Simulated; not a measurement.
Changing the length scale l: sheet resistance and Hall data of a diffused or implanted layer. Computed by a small Python program. Command: `OMP_NUM_THREADS=1 python calculate.py 3003362 3003363 out.jsonl layer sweep`. One thread of a shared host (Intel(R) Xeon(R) Processor @ 2.30GHz), about 0.01 s of CPU time with the checks.

Carriers are taken equal to the net active doping down to the junction (full ionisation, which deep dopants in wide-gap hosts do not reach; no spill-over, no depletion), and the Hall factor is 1.

Inputs (values chosen for the exercise, modelled on nitrogen in 4H-SiC): mu_min = 41.6 cm^2/(V s); mu_max = 960 cm^2/(V s); N_ref = 2.1e+17 1/cm^3; exponent alpha = 0.6; peak concentration N_0 = 4.4e+17 1/cm^3; background doping N_B (opposite type) = 1.5e+16 1/cm^3.

Profile: box. Activation: complete.

Constants: e = 1.602176634e-19 C.

Method:
- N(x) = N_0 down to x_j = l, dose N_0 l.
- Mobility mu = mu_min + (mu_max - mu_min)/(1 + (N_t/N_ref)^alpha), N_t = active doping + N_B; carriers n = active doping - N_B, all dopants active.
- Integrals from x_0 (0 unless stated) to x_j by the midpoint rule on 400 even intervals: 1/R_s = e int n mu dx; sheet density n_s = int n dx; Hall sheet density (int n mu dx)^2/int n mu^2 dx; Hall mobility int n mu^2 dx/int n mu dx.
- Mean conductivity 1/(R_s x_j); mean mobility 1/(e n_s R_s).

One run for each value:
```
length scale l (nm)  sheet resistance R_s (ohm)  junction depth x_j (nm)  mean conductivity 1/(R_s x_j) (S/cm)
120                                      3089.3                      120                                26.975
230                                      1611.8                      230                                26.975
410                                       904.2                      410                                26.975
740                                       501.0                      740                                26.975
1300                                      285.2                     1300                                26.975
2400                                      154.5                     2400                                26.975
4400                                       84.3                     4400                                26.975
8000                                       46.3                     8000                                26.975
```

Over the rows, sheet resistance R_s (ohm) falls from 3090 to 46.3 (exponent d ln y / d ln x about -1.0 throughout); junction depth x_j (nm) rises from 120 to 8000 (exponent d ln y / d ln x about 1.0 throughout); mean conductivity 1/(R_s x_j) (S/cm) does not change. The exponent of sheet resistance R_s stays at -1: the profile only stretches. The exponent of junction depth x_j stays at 1: the profile only stretches. The exponent of mean conductivity 1/(R_s x_j) stays at 0: Irvin's observation: 1/(R_s x_j) depends on the concentrations and the shape alone.

Caution (rows 120): the layer is not thick against surface and junction depletion widths, which remove carriers that this model counts.
